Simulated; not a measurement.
Inputs raised by 2 %, one at a time: low-temperature mobility of a two-dimensional electron gas with static screening. Computed by a small Python program. Command: `OMP_NUM_THREADS=1 python calculate.py 3010625 3010626 out.jsonl twodeg sens`. One thread of a shared host (Intel(R) Xeon(R) Processor @ 2.30GHz), about 0.09 s of CPU time with the checks.

One subband is filled, the gas is degenerate and scatters at the Fermi circle; one permittivity serves on both sides of the interface. All formulas are in SI units, masses times m_0. Piezoelectric and polar phonons are left out, and n_s is taken as set by a gate, independent of N_i.

Inputs (values chosen for the exercise, modelled on a ZnO heterojunction): in-plane mass m = 0.291 m_0; mass across the layer m_z = 0.295 m_0; permittivity eps = 8.41; valley degeneracy g_v = 1; sheet density n_s = 3.6e+12 1/cm^2; depletion charge N_d = 6.9e+10 1/cm^2; roughness height Delta = 0.52 nm; correlation length Lambda = 8.7 nm; remote charge density N_i = 2.5e+11 1/cm^2; distance d of the charges from the interface = 23 nm; density rho = 5610 kg/m^3; sound velocity v_l = 6590 m/s; deformation potential D_A = 7.9 eV; temperature T = 10 K.

Wave function: Fang-Howard. Roughness spectrum: exponential.

Constants: m_0 = 9.1093837015e-31 kg; e = 1.602176634e-19 C; eps_0 = 8.8541878128e-12 F/m; hbar = 1.054571817e-34 J s; k_B = 1.380649e-23 J/K.

Method:
- k_F = sqrt(2 pi n_s/g_v); E_F = hbar^2 k_F^2/(2 m); q_TF = g_v m e^2/(2 pi eps eps_0 hbar^2); Fang-Howard parameter b = [12 m_z e^2 (N_d + 11 n_s/32)/(eps eps_0 hbar^2)]^(1/3), mean depth 3/b; effective field F = e (N_d + n_s/2)/(eps eps_0).
- Form factors with u = q/b: screening G(q) = [1 + 9u/8 + 3u^2/8]/(1 + u)^3, remote charge P(q) = exp(-q d)/(1 + u)^3. Dielectric function eps(q) = 1 + q_TF G(q)/q, with q = 2 k_F sin(theta/2).
- Roughness: <|U|^2> = (e F)^2 S(q), S = pi Delta^2 Lambda^2/(1 + q^2 Lambda^2/2)^(3/2).
- 1/tau_t = (m/(pi hbar^3)) int_0^pi (1 - cos theta) <|U|^2>/eps(q)^2 dtheta; the quantum rate 1/tau_q drops the factor (1 - cos theta); 200 Gauss-Legendre points in s with theta = pi s^2, s from 0 to 1; mu = e tau_t/m.
- Remote charges: <|U|^2> = N_i [e^2 P(q)/(2 eps eps_0 q)]^2.
- Unscreened deformation potential in equipartition: 1/tau = m D_A^2 k_B T I/(rho v_l^2 hbar^3), I = int |psi|^4 dz = 3 b/16 for the Fang-Howard function (used for both wave-function options); mu = e tau/m. Bloch-Grueneisen temperature T_BG = 2 hbar v_l k_F/k_B.
- At the Fermi circle the rates add, so 1/mu is the sum; sheet resistance 1/(n_s e mu); mean free path hbar k_F mu/e; the quantum time adds the rates 1/tau_q, with the isotropic acoustic rate e/(m mu).

Runs; columns: (1) input moved; (2) from; (3) to; (4) mobility mu (cm^2/(V s)); (5) roughness mobility (cm^2/(V s)); (6) Dingle ratio tau_t/tau_q; (7) sheet resistance (ohm):
```
(1)                                     (2)        (3)     (4)     (5)     (6)     (7)
base run                                  -          -  3197.8  3271.0  1.3732  542.17
in-plane mass m (m_0)                 0.291    0.29682  3125.8  3198.5  1.3639  554.67
sheet density n_s (1/cm^2)          3.6e+12  3.672e+12  3133.2  3203.9  1.3795  542.50
roughness height Delta (nm)            0.52     0.5304  3076.3  3144.0  1.3708  563.58
remote charge density N_i (1/cm^2)  2.5e+11   2.55e+11  3197.8  3271.0  1.3746  542.17
deformation potential D_A (eV)          7.9      8.058  3194.9  3271.0  1.3729  542.66
temperature T (K)                        10       10.2  3196.4  3271.0  1.3730  542.41
mass across the layer m_z (m_0)       0.295     0.3009  3208.0  3282.2  1.3734  540.44
```

Exponents ln(y'/y) / ln(x'/x):
```
input                      mobility mu  roughness mobility  Dingle ratio tau_t/tau_q  sheet resistance
in-plane mass m                 -1.151              -1.131                    -0.344             1.151
sheet density n_s               -1.030              -1.047                     0.232             0.030
roughness height Delta          -1.956              -2.000                    -0.088             1.956
remote charge density N_i        0.000               0.000                     0.051             0.000
deformation potential D_A       -0.045               0.000                    -0.012             0.045
temperature T                   -0.022               0.000                    -0.006             0.022
mass across the layer m_z        0.161               0.173                     0.008            -0.161
```

Which inputs matter most for each result?

Among the inputs moved here: mobility mu answers most in size to roughness height Delta (exponent -1.956), next to in-plane mass m (-1.151); its exponent is below 0.0005 for remote charge density N_i. Roughness mobility answers most in size to roughness height Delta (exponent -2.000), next to in-plane mass m (-1.131); its exponent is below 0.0005 for remote charge density N_i, deformation potential D_A, temperature T. Its exponent -2.000 in roughness height Delta: the matrix element is e F Delta. Dingle ratio tau_t/tau_q answers most in size to in-plane mass m (exponent -0.344), next to sheet density n_s (+0.232). Sheet resistance answers most in size to roughness height Delta (exponent +1.956), next to in-plane mass m (+1.151); its exponent is below 0.0005 for remote charge density N_i.

Caution (all rows): T is below the Bloch-Grueneisen temperature T_BG, so equipartition fails: the acoustic mobility is only a lower bound and the acoustic share of 1/mu is overstated.

Extremes, crossings and ranges named in words are read from the listed rows.
